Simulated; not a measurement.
# Worked calculation: p-channel MOS with a buried SiGe layer: buried and surface channels

A small program, `OMP_NUM_THREADS=1 python calculate.py 2042018 2042019 out.jsonl`; Intel Xeon 2.30GHz, shared host, one thread, about 0.02 s. Printed values are rounded.

Gate, insulator, undoped silicon cap (tc), undoped SiGe layer (tw), n-type body with full ionisation. One permittivity for all semiconductor layers. u is the upward band bending at the top of the SiGe layer, where the buried holes p2 sit as a sheet; the surface holes p1 sit at the insulator. Each sheet is one two-dimensional band: p = D Vt ln(1 + exp(eta)), D = m m0 q/(pi hbar^2). E0 = Eg - Vt ln(Nc/Nd) is the height of the Fermi level above the valence edge in the neutral body. Cox = eps0 eox/tox.

Inputs (values chosen for the exercise); band and dielectric values close to those of silicon: temperature T = 300 K; band gap Eg = 1.11 eV; relative permittivity eps_r = 11.9; conduction-band density of states at T Nc = 2.83e19 cm^-3; relative permittivity of the gate insulator (close to silicon dioxide) eox = 3.9; insulator thickness tox = 1.2 nm; donor density of the body below the channel Nd = 6.4e17 cm^-3; flat-band voltage Vfb = 0.02 V; germanium fraction of the buried layer x = 0.56; valence-band offset per unit of x kv = 0.7 eV; silicon cap thickness tc = 3.2 nm; thickness of the SiGe layer tw = 4 nm; density-of-states mass of holes at the surface m1 = 0.46 m0; density-of-states mass of holes in the SiGe m2 = 0.3 m0; hole mobility at the surface u1 = 100 cm^2/(V s); hole mobility in the SiGe u2 = 160 cm^2/(V s); quantisation energy, taken equal in both channels Eq = 0.03 eV; gate voltage Vg = -1.37 V.

Constants: q = 1.602176634e-19 C, kB = 1.380649e-23 J/K, hbar = 1.054571817e-34 J s, m0 = 9.1093837015e-31 kg, Vt = kB T/q, eps0 = 8.8541878128e-14 F/cm where lengths are in cm. Results are converted to the units shown.

Range of the model: Fixed quantisation energies and sheet charges are rough: real levels rise with the field, and thin caps let the two channels merge.

## Starting value

u = 0.66 V.

u at the start = 0.66 V

## Iteration 1: new u

Depletion below the SiGe: u - Vt = q Nd W^2/(2 eps0 eps_r) + q Nd W tw/(eps0 eps_r); N_dep = Nd W; eta2 = (u + kv x - Eq - E0)/Vt; us = u + q (N_dep + p2) tc/(eps0 eps_r); eta1 = (us - Eq - E0)/Vt; Vg = Vfb - us - q (N_dep + p1 + p2)/Cox. Newton step u(new) = u - (Vg(u) - Vg)/s, s = dVg/du by central differences over 1e-6 V.

W = 32.32141 nm
N_dep = 2.068570e12 cm^-2
p2 = 2.929245e12 cm^-2
us = 0.9031895 V
p1 = 2.304130e10 cm^-2
Vg(u) = -1.162737 V
s = -9.203828
u after iteration 1 = 0.6825192 V

## Iteration 2: new u

As before.

W = 32.95300 nm
N_dep = 2.108992e12 cm^-2
p2 = 4.881606e12 cm^-2
us = 1.022676 V
p1 = 1.923186e12 cm^-2
Vg(u) = -1.498971 V
s = -31.39629
u after iteration 2 = 0.6784113 V

## Course of the iteration

Stop when the step is below 1e-10 V, or after 40 iterations.

Course of the iteration:
```
iteration  u before the step (V)   step (V)
1                           0.66     0.0225
2                      0.6825192   -4.11e-3
3                      0.6784113   -1.16e-3
4                      0.6772481   -6.67e-5
5                      0.6771814   -1.94e-7
6                      0.6771812  -1.62e-12
```

Converged in 6 iterations.

## Hole sheets and mean mobility

converged u = 0.6771812 V

Depletion below the SiGe: u - Vt = q Nd W^2/(2 eps0 eps_r) + q Nd W tw/(eps0 eps_r); N_dep = Nd W; eta2 = (u + kv x - Eq - E0)/Vt; us = u + q (N_dep + p2) tc/(eps0 eps_r); eta1 = (us - Eq - E0)/Vt; Vg = Vfb - us - q (N_dep + p1 + p2)/Cox. Share p2/(p1 + p2); mean mobility (u1 p1 + u2 p2)/(p1 + p2); field in the cap q (N_dep + p2)/(eps0 eps_r).

p2 = 4.373277e12 cm^-2
p1 = 6.730708e11 cm^-2
share in the SiGe = 86.66222 %
mean mobility = 151.9973 cm^2/(V s)
field in the cap = 0.9842458 MV/cm
drop across the cap = 0.3149586 V

The drop across the cap is 0.803 of the offset kv x = 0.392 eV, so the surface is the shallower well for holes.
